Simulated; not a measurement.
Band-to-band tunnelling and avalanche in a reverse-biased abrupt junction: one step, computed by a small program.

Direct Kane tunnelling in the local field (for indirect gaps the mass is an effective fit) and one ionisation coefficient for both carriers. N is the doping of the light side, or N_A N_D/(N_A + N_D) for the symmetric junction; the built-in voltage is taken as E_g/e.

Task: Junction at the given bias. E_g(T) = E_g - (T - 300 K)(-dE_g/dT); b(T) = b [1 + (rise)(T - 300 K)]; w = sqrt(2 eps eps_0 (V_R + E_g/e)/(e N)); F_m = 2 (V_R + E_g/e)/w; the field falls linearly from F_m to 0 on both sides.

Inputs (values chosen for the exercise, modelled on SiGe): band gap at 300 K, E_g = 0.886 eV; gap narrowing with temperature, -dE_g/dT = 0.3 meV/K; permittivity eps = 13.5; effective doping N = 3.7e+18 1/cm^3; reverse bias V_R = 2.8 V; temperature T = 200 K.

Junction: symmetric.

Constants: eps_0 = 8.8541878128e-12 F/m; e = 1.602176634e-19 C.

Give: E_g(T); depletion width w; peak field F_m; shortest tunnelling distance E_g/(e F_m).

Result:

E_g(T) = 0.916 eV

depletion width w = 38.71 nm

peak field F_m = 1.920 MV/cm

shortest tunnelling distance E_g/(e F_m) = 4.771 nm

Cost: the run behind this took 0.01 s on one thread of Intel Xeon at 2.3 GHz. The host was shared with other jobs.
